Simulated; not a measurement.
Worked calculation: Pariser-Parr-Pople SCF with singles CI, for the molecule C=Cc1ccc[cH-]1 (SMILES; centres numbered as the heavy atoms are written). Computed by a small Python program that keeps every step. Settings: charge = -1, gamma = MN, start = huckel, damping = 0.3, iteration cap = 89, excitations kept = 9. Command: `OMP_NUM_THREADS=1 python calculate.py 29753 29754 out.jsonl` (the two numbers bound the seeds that draw the settings). One thread of a shared host (Intel(R) Xeon(R) Processor @ 2.60GHz), about 0.01 s of CPU time with the checks. Later iterations appear only in the table of the cycle.

## PPP integrals

Centres (angstrom, eV; a flat drawing with bonds scaled to 1.40 angstrom):
```
centre        x        y  core charge z        W  gamma_rr
1C      -2.6280   0.4230              1  11.1600   11.1300
2C      -1.6590  -0.5870              1  11.1600   11.1300
3C      -0.2990  -0.2520              1  11.1600   11.1300
4C       0.7710  -1.1550              1  11.1600   11.1300
5C       1.9600  -0.4170              1  11.1600   11.1300
6C       1.6260   0.9430              1  11.1600   11.1300
7C       0.2290   1.0440              1  11.1600   11.1300
```

Resonance integrals (eV):
```
i  j     beta
1  2  -2.3900
2  3  -2.3900
3  4  -2.3900
4  5  -2.3900
5  6  -2.3900
6  7  -2.3900
7  3  -2.3900
```

Mataga-Nishimoto: gamma = 14.399645/(R + a), a = 2 x 14.399645/(gamma_rr + gamma_ss); H_rr = -W_r - sum_(s != r) z_s gamma_rs; H_rs = beta for bonds.

repulsion gamma_rs (eV), lower triangle:
```
         1C       2C       3C       4C       5C       6C       7C
1C  11.1300
2C   5.3462  11.1300
3C   3.8723   5.3442  11.1300
4C   2.8564   3.8001   5.3453  11.1300
5C   2.4168   2.9287   4.0462   5.3467  11.1300
6C   2.5808   2.9282   4.0454   4.0456   5.3447  11.1300
7C   3.4143   3.8007   5.3467   4.0465   4.0461   5.3443  11.1300
```

core matrix H (eV), lower triangle:
```
          1C        2C        3C        4C        5C        6C        7C
1C  -31.6469
2C   -2.3900  -35.3081
3C    0.0000   -2.3900  -39.1602
4C    0.0000    0.0000   -2.3900  -36.6006
5C    0.0000    0.0000    0.0000   -2.3900  -35.2893
6C    0.0000    0.0000    0.0000    0.0000   -2.3900  -35.4490
7C    0.0000    0.0000   -2.3900    0.0000    0.0000   -2.3900  -37.1584
```

## Starting guess

pi electrons, sum of z_r less the charge = 8

Orbitals of the Hueckel matrix of the beta values.

P at the start, lower triangle:
```
         1C       2C       3C       4C       5C      6C      7C
1C   1.1199
2C   0.8975   0.9838
3C  -0.1361   0.4256   1.1643
4C  -0.2360   0.0222   0.5839   1.1878
5C   0.1584  -0.0776  -0.2137   0.6711   1.1782
6C   0.1584  -0.0776  -0.2137  -0.2233   0.6254  1.1782
7C  -0.2360   0.0222   0.5839  -0.2594  -0.2233  0.6711  1.1878
```

## Iteration 1: Fock matrix

F_rr = H_rr + P_rr gamma_rr / 2 + sum_(s != r) P_ss gamma_rs; F_rs = H_rs - P_rs gamma_rs / 2; E = tr P (H + F) / 2 + core repulsion sum_(r<s) z_r z_s gamma_rs.

F (eV), lower triangle:
```
         1C       2C       3C       4C       5C       6C       7C
1C  -2.3101
2C  -4.7892  -1.6951
3C   0.2636  -3.5272  -0.8531
4C   0.3370  -0.0422  -3.9507  -0.9570
5C  -0.1914   0.1137   0.4324  -4.1841  -0.9796
6C  -0.2043   0.1136   0.4323   0.4517  -4.0614  -0.9606
7C   0.4028  -0.0423  -3.9511   0.5249   0.4518  -4.1833  -0.8903
```

pi energy = -92.0223 eV

## Iteration 1: orbitals and new P

Diagonalise F (the basis is taken as orthonormal) and form P = 2 sum c c over the lowest orbitals; 0.3 of the old P is kept.

orbital energies (eV): -8.8147  -7.0284  -4.3405  -4.0847  2.9667  5.9830  6.6729

P after iteration 1, lower triangle:
```
         1C       2C       3C       4C       5C      6C      7C
1C   1.1623
2C   0.8929   0.9699
3C  -0.1653   0.4258   1.1616
4C  -0.2221   0.0453   0.5802   1.1780
5C   0.1531  -0.0902  -0.2132   0.6782   1.1769
6C   0.1524  -0.0857  -0.2119  -0.2206   0.6199  1.1789
7C  -0.2276   0.0481   0.5812  -0.2668  -0.2173  0.6778  1.1723
```

## Iteration 2: Fock matrix

As before.

F (eV), lower triangle:
```
         1C       2C       3C       4C       5C       6C       7C
1C  -2.2407
2C  -4.7768  -1.6576
3C   0.3201  -3.5278  -0.9154
4C   0.3172  -0.0861  -3.9408  -1.0241
5C  -0.1850   0.1321   0.4313  -4.2031  -1.0471
6C  -0.1967   0.1255   0.4287   0.4462  -4.0467  -1.0281
7C   0.3886  -0.0914  -3.9439   0.5399   0.4397  -4.2012  -0.9399
```

pi energy = -92.0528 eV

## Iteration 2: orbitals and new P

As before.

orbital energies (eV): -8.8573  -7.0073  -4.4249  -4.1072  3.0151  5.9120  6.6168

P after iteration 2, lower triangle:
```
         1C       2C       3C       4C       5C      6C      7C
1C   1.1770
2C   0.8913   0.9675
3C  -0.1795   0.4252   1.1622
4C  -0.2152   0.0545   0.5779   1.1740
5C   0.1508  -0.0952  -0.2137   0.6821   1.1760
6C   0.1494  -0.0885  -0.2115  -0.2192   0.6169  1.1789
7C  -0.2237   0.0591   0.5797  -0.2702  -0.2137  0.6815  1.1645
```

## Iteration 3: Fock matrix

As before.

F (eV), lower triangle:
```
         1C       2C       3C       4C       5C       6C       7C
1C  -2.2104
2C  -4.7726  -1.6375
3C   0.3475  -3.5263  -0.9357
4C   0.3073  -0.1036  -3.9346  -1.0476
5C  -0.1823   0.1394   0.4323  -4.2134  -1.0749
6C  -0.1928   0.1295   0.4278   0.4434  -4.0387  -1.0582
7C   0.3819  -0.1124  -3.9398   0.5467   0.4324  -4.2110  -0.9597
```

pi energy = -92.0644 eV

## Iteration 3: orbitals and new P

As before.

orbital energies (eV): -8.8715  -6.9966  -4.4603  -4.1141  3.0381  5.8819  6.5986

P after iteration 3, lower triangle:
```
         1C       2C       3C       4C       5C      6C      7C
1C   1.1824
2C   0.8908   0.9674
3C  -0.1863   0.4247   1.1630
4C  -0.2117   0.0584   0.5766   1.1721
5C   0.1498  -0.0973  -0.2142   0.6842   1.1754
6C   0.1479  -0.0894  -0.2117  -0.2185   0.6152  1.1789
7C  -0.2219   0.0641   0.5789  -0.2716  -0.2118  0.6834  1.1606
```

## Convergence

Stop when output and input P, before any damping, agree to 1e-7.

Course of the cycle:
```
iteration      E (eV)  largest |P(out) - P(in)|
1          -92.022313                  6.06e-02
2          -92.052812                  2.10e-02
3          -92.064385                  9.70e-03
4          -92.068435                  4.65e-03
5          -92.069791                  2.23e-03
6          -92.070234                  1.08e-03
7          -92.070377                  5.25e-04
8          -92.070422                  2.59e-04
9          -92.070437                  1.29e-04
10         -92.070441                  7.28e-05
11         -92.070443                  4.40e-05
...               ...                       ...
14         -92.070443                  9.76e-06
15         -92.070443                  5.91e-06
16         -92.070443                  3.58e-06
17         -92.070443                  2.17e-06
18         -92.070443                  1.32e-06
19         -92.070443                  8.00e-07
20         -92.070443                  4.86e-07
21         -92.070443                  2.95e-07
22         -92.070443                  1.80e-07
23         -92.070443                  1.09e-07
24         -92.070443                  6.65e-08
```

Converged in 24 iterations.

## Converged orbitals

Charges are z - P_rr.

orbital energies (eV): -8.8792  -6.9864  -4.4898  -4.1166  3.0588  5.8576  6.5880

coefficients:
```
       MO1      MO2      MO3      MO4      MO5      MO6      MO7
1C  0.2435   0.5381  -0.0163  -0.4940  -0.6093  -0.0091   0.1884
2C  0.4111   0.5529   0.0044  -0.0964   0.6166   0.0076  -0.3684
3C  0.5162   0.0961   0.0208   0.5534   0.0414  -0.0047   0.6449
4C  0.3875  -0.1908  -0.5941   0.2134  -0.3072   0.3759  -0.4233
5C  0.3260  -0.4011  -0.3856  -0.4143   0.1779  -0.5984   0.1510
6C  0.3229  -0.4006   0.3653  -0.4375   0.1604   0.5995   0.1588
7C  0.3802  -0.1944   0.6034   0.1786  -0.3083  -0.3754  -0.4309
```

pi charges: 1C -0.1863, 2C 0.0319, 3C -0.1647, 4C -0.1702, 5C -0.1749, 6C -0.1792, 7C -0.1567

## Singles CI, singlets

Over the 9 single excitations with the smallest orbital gaps: A = (e_a - e_i) delta + 2 (ia|jb) - (ij|ab), with (pq|rs) = sum c_mp c_mq gamma_mn c_nr c_ns. f = 2/3 w |mu|^2 in atomic units, mu = sqrt2 sum c_ia sum_m c_mi c_ma R_m.

singlet CI matrix (eV), lower triangle:
```
         4>5      3>5      4>6      2>5      3>6     4>7     3>7      1>5
4>5   4.3055
3>5  -0.0495   4.4136
4>6  -0.0624   0.2391   6.7418
2>5  -0.1949   0.0901   0.0788   7.2531
3>6  -0.2872  -0.0010  -0.0012  -0.3818   6.9550
4>7  -0.0797   0.0282  -0.0106   0.1918  -0.4343  7.3371
3>7  -0.0905   0.2150   0.4491   0.0760   0.0020  0.0336  7.4560
1>5  -0.4464  -0.0403   0.0293   0.0578   0.2093  0.2682  0.0644   8.4468
2>6   0.0188  -0.0339  -0.1450  -0.0210  -0.0055  0.0282  0.0100  -0.0140

        2>6
2>6  9.6245
```

singlet excitation energies (eV): 4.2029  4.3840  6.5218  6.5651  7.0884  7.6778  7.8760  8.5842  9.6332

oscillator strengths: 0.6123  0.0761  0.0686  0.2929  0.1276  0.5424  0.6216  0.1894  0.0310

## Singles CI, triplets

Over the 9 single excitations with the smallest orbital gaps: A = (e_a - e_i) delta - (ij|ab), with (pq|rs) = sum c_mp c_mq gamma_mn c_nr c_ns.

triplet CI matrix (eV), lower triangle:
```
         4>5      3>5      4>6      2>5      3>6      4>7     3>7      1>5
4>5   2.4021
3>5  -0.0440   3.4799
4>6  -0.0164   0.0107   4.8854
2>5   1.1254   0.0504   0.0464   4.4095
3>6   0.0107   0.0255   0.0358   0.4429   4.3500
4>7  -0.0998   0.0316  -0.0211  -0.6856  -0.0568   5.3348
3>7   0.0316  -1.0635  -0.0568  -0.0197  -0.0182  -0.0097  5.6748
1>5   0.0535  -0.0564   0.0228  -1.2307  -0.6172  -0.2668  0.0157   7.0728
2>6   0.0464   0.4429  -1.4079  -0.0388  -0.0305  -0.0025  0.5148  -0.0482

        2>6
2>6  8.3224
```

triplet excitation energies (eV): 1.8085  2.9673  4.0374  4.2286  4.4101  5.7432  6.0733  7.7450  8.9183
